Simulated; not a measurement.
# Changing the gap L

Model: sublimation growth of silicon carbide: vapour species, transport through an inert gas, growth rate and heat balance. Computed by a small Python program. Command: `OMP_NUM_THREADS=1 python calculate.py 3120121 3120122 out.jsonl pvt sweep`. One thread of a shared host (Intel(R) Xeon(R) Processor @ 2.30GHz), about 0.01 s of CPU time with the checks.

One-dimensional transport from source to seed; both surfaces are in equilibrium with SiC and carbon. Silicon is in excess in the vapour, so the carbon flux sets the growth. Molar volume of SiC 12.47 cm^3/mol; masses 28.09, 68.18 and 52.11 g/mol for Si, Si2C and SiC2.

Inputs (values chosen for the exercise, of the order of those over SiC in contact with graphite):
```
quantity,value,unit
A(Si),12.79,-
B(Si),27490,K
A(Si2C),14.86,-
B(Si2C),34110,K
A(SiC2),15.05,-
B(SiC2),34140,K
seed temperature T,2310,K
source less seed temperature,80,K
inert gas pressure p,9600,Pa
diffusivity at 273 K and 1e5 Pa,0.091,cm^2/s
temperature exponent of D,1.8,-
sticking coefficient alpha,0.78,-
boule length,3.5,cm
```

Constants: k_B = 1.380649e-23 J/K; u = 1.6605390666e-27 kg; N_A = 6.02214076e+23 1/mol.

Method:
- log10(p_i/Pa) = A_i - B_i/T.
- D = D0 (T_m/273)^n (1e5/p) at the mean temperature T_m. Flux of species i: J_i = (p_source - p_seed)/(R_d + R_i), R_d = k_B T_m L/D, R_i = 2 sqrt(2 pi m_i k_B T_m)/alpha for the two surfaces. Growth rate = (J_Si2C + 2 J_SiC2) V_m/N_A.
- Excess silicon = (J_Si + 2 J_Si2C + J_SiC2)/(J_Si2C + 2 J_SiC2) - 1.

One run for each value:
```
gap L (cm),growth rate (mm/h),R_d/R_i for SiC2
0.05,0.20151,10.4
0.11,0.09634,22.9
0.23,0.04714,48.0
0.48,0.02284,100.1
1.00,0.01102,208.6
2.20,0.00502,459.0
4.70,0.00235,980.5
10.00,0.00111,2086.2
```

Over the rows, growth rate (mm/h) falls from 0.202 to 0.00111 (exponent d ln y / d ln x -0.94 between the first rows and -1.00 between the last); R_d/R_i for SiC2 rises from 10.4 to 2090 (exponent d ln y / d ln x about 1.0 throughout). The exponent of growth rate stays between -1.00 and -0.94, near -1: diffusion through the gas.
